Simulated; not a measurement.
Ellingham lines: oxide stability, oxygen pressures, gas ratios and reactions at interfaces: one step, computed by a small program. Command: `OMP_NUM_THREADS=1 python calculate.py 3021271 3021272 out.jsonl elling walk`. One thread of a shared host (Intel(R) Xeon(R) Processor @ 2.30GHz), about 0.01 s of CPU time with the checks.

dG = dH - T dS with constant dH and dS, pure solids at unit activity unless said otherwise, pressures in bar. The gas reaction is 2 CO + O2 -> 2 CO2. Melting, changes of phase, lower oxides and carbides, which would bend or add lines, are left out.

Problem. Temperature at which the supplied gas reduces oxide 1; reduction by carbon. With r* the gas ratio in equilibrium with oxide 1 (a higher ratio reduces it), r* = ratio at T_r = (dH_gas - dH_1)/(dS_gas - dS_1 + 2 R ln ratio), given only if between 300 and 2500 K. Carbon reduces oxide 1 at 1 bar of CO above T_C = (dH_C - dH_1)/(dS_C - dS_1); log10 p(CO) at T = (dG_1 - dG_C)/(2 R T ln 10).

Inputs (values chosen for the exercise, modelled on Ta2O5 (oxide 1) and Cr2O3 (oxide 2)):
```
quantity                                      value       unit
dH of oxide 1                                -810.9  kJ/mol O2
dS of oxide 1                                  -163  J/(mol K)
dH of the gas reaction                         -565  kJ/mol O2
dS of the gas reaction                         -174  J/(mol K)
temperature T                                  1350          K
gas ratio supplied, reducing over oxidising    2800          -
dH of 2 C + O2 -> 2 CO                         -223  kJ/mol O2
dS of 2 C + O2 -> 2 CO                          175  J/(mol K)
```

Reactions per mole of O2: 4/5 Ta + O2 -> oxide 1; 4/3 Cr + O2 -> oxide 2. Gas buffer: CO/CO2.

dG of oxide 1 = -590.85 kJ/mol O2

Constants: R = 8.314462618 J/(mol K).

Give: T_r; T_C; log10 p(CO).

Solution.

T_r: 2032 K

T_C = 1739.3 K

log10 p(CO) = -2.5459

The CO line falls with T because the reaction makes gas, while oxide lines rise, so they cross. Pumping CO down to 1e-6 bar lowers T_C to 1036 K.
